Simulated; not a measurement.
# Electron mobility of a polar semiconductor by Rode's iterative solution of the Boltzmann equation, step by step

A worked calculation. Computed by a small Python program that keeps every step. Command: `OMP_NUM_THREADS=1 python calculate.py 3000830 3000831 out.jsonl rode walk`. One thread of a shared host (Intel(R) Xeon(R) Processor @ 2.30GHz), about 0.01 s of CPU time with the checks. Intermediate numbers are printed to about 5 digits and carried at full precision; extremes and crossings named in words are read from the listed rows.

The distribution is f(E) + e F l(E) (-df/dE) cos(theta) for a weak field F, theta counted from the force; l(E) is a mean free path. Elastic processes enter by their momentum rate, polar optical phonons by out- and in-scattering terms. One valley only: where upper valleys lie close, measured mobilities are lower. The density n is prescribed, even where a narrow-gap material would have more intrinsic carriers.

Inputs (values chosen for the exercise, modelled on AlN):

| quantity | value | unit |
|---|---|---|
| effective mass m | 0.337 | m_0 |
| non-parabolicity alpha | 0.099 | 1/eV |
| static permittivity eps_s | 8.5 | - |
| high-frequency permittivity eps_inf | 4.6 | - |
| density rho | 3260 | kg/m^3 |
| sound velocity v_l | 11200 | m/s |
| acoustic deformation potential D_A | 10 | eV |
| optical phonon energy hbar w | 109 | meV |
| piezoelectric coupling K | 0.1 | - |
| electron density n | 4e+16 | 1/cm^3 |
| compensation ratio C | 0 | - |
| temperature T | 250 | K |
| grid points per phonon energy s | 6 | - |
| iteration cap | 2 | - |

Band: Kane. Elastic processes: acoustic, piezoelectric, impurity.

Constants: k_B = 8.617333262e-05 eV/K; m_0 = 9.1093837015e-31 kg; e = 1.602176634e-19 C; hbar = 1.054571817e-34 J s; eps_0 = 8.8541878128e-12 F/m; k_B = 1.380649e-23 J/K; hbar = 6.582119569e-16 eV s.

## Fermi level and screening

Kane band: hbar^2 k^2/(2 m) = E (1 + alpha E), speed v = hbar k/(m (1 + 2 alpha E)), states per spin, volume and energy g(E) = m k (1 + 2 alpha E)/(2 pi^2 hbar^2); overlap factors are set to 1. Masses are multiplied by m_0 and all formulas are in SI units. The reduced Fermi level eta = E_F/(k_B T) solves n = 2 Z int g f dE with f = 1/(1 + exp(x - eta)) (Z = 1 unless valleys are given); screening length L_s = sqrt(eps_s eps_0 k_B T/(e^2 dn/deta)), dn/deta = 2 Z int g f (1 - f) dE. Integrals over x = E/(k_B T) use 160 Gauss-Legendre points in u = sqrt(x) from 0 to sqrt(max(eta, 0) + 32). N_I = n (1 + C)/(1 - C).

reduced Fermi level eta = -4.5408

screening length L_s = 15.936 nm

ionised impurity density N_I = 4.00e+16 1/cm^3

## Rates on one ladder of the grid

Phonon occupation N_q = 1/(exp(hbar w/(k_B T)) - 1). Acoustic deformation potential (elastic, equipartition, absorption and emission together): 1/tau = 2 pi k_B T D_A^2 g(E)/(hbar rho v_l^2). Piezoelectric (elastic, unscreened, momentum relaxation): 1/tau = e^2 K^2 k_B T m (1 + 2 alpha E)/(2 pi eps_s eps_0 hbar^3 k), with alpha = 0 for a parabolic band. Singly charged impurities, momentum relaxation: 1/tau = N_I e^4 m (1 + 2 alpha E) Phi/(8 pi (eps_s eps_0)^2 hbar^3 k^3), with alpha = 0 for a parabolic band. Brooks-Herring: Phi = ln(1 + b) - b/(1 + b), b = 4 k^2 L_s^2. Polar optical, unscreened: W = e^2 w (1/eps_inf - 1/eps_s) m (1 + 2 alpha E') ln|(k + k')/(k - k')| / (4 pi eps_0 hbar^2 k), times N_q for absorption (E' = E + hbar w) and N_q + 1 for emission (E' = E - hbar w > 0), with alpha = 0 for a parabolic band; mean cosine of the angle <cos> = (k^2 + k'^2)/(2 k k') - 1/ln|(k + k')/(k - k')|. Energy grid E_j = (j + 1/2) hbar w/s, j = 0, 1, ..., up to (max(eta, 0) + 18) k_B T, so that E_j +/- hbar w are grid points; l = 0 beyond the grid; integrals are sums times the spacing. With f' = f(E'): out-scattering S_o = sum over absorption and emission of W (1 - f')/(1 - f); nu = sum of elastic rates; the in-scattering weights are c+ = W_abs <cos> (1 - f')/(1 - f) for E' = E + hbar w and c- likewise for emission.

Points j = s/2, s/2 + s, ... (the first seven rungs, or as many as the grid holds), rates in 1e12/s:

| E (meV) | v (m/s) | nu | S_o | c+ | c- |
|---|---|---|---|---|---|
| 63.58 | 2.5522e+05 | 2.6528 | 1.29 | 0.53599 | 0.000 |
| 172.58 | 4.1390e+05 | 2.8982 | 121.39 | 0.65479 | 49.856 |
| 281.58 | 5.2062e+05 | 3.4588 | 143.74 | 0.68316 | 78.683 |
| 390.58 | 6.0403e+05 | 4.0183 | 147.06 | 0.69047 | 89.076 |

Points one phonon energy apart are coupled only to each other, so the grid falls into s independent ladders.

## The first two iterations on one ladder of the grid

Iteration: l_new(E) = [v(E) + c+ l(E + hbar w) + c- l(E - hbar w)]/(nu + S_o), from l = 0.

l after iteration 1 (nm): 64.692  3.330  3.537  3.998

l after iteration 2 (all rungs but the last shown) (nm): 65.144  29.298  5.335

In-scattering lengthens l on the lowest rung by 0.7 % and on the second by 779.8 % in this step.

## The whole iteration

mu = e sum g v l f (1 - f) / (3 k_B T sum g f) over the grid; stop when mu changes by less than 1e-8 of itself.

Course of the iteration:

| iteration | mu (cm^2/(V s)) | relative change |
|---|---|---|
| 1 | 1010.3 | 1.0000 |
| 2 | 1026.5 | 0.0158 |

mobility mu = 1026.5 cm^2/(V s)

iterations = 2

The cap of 2 iterations was reached with mu still rising by 1.6 % in the last step, so the value is too low.

Reruns converge with iteration cap = 200.
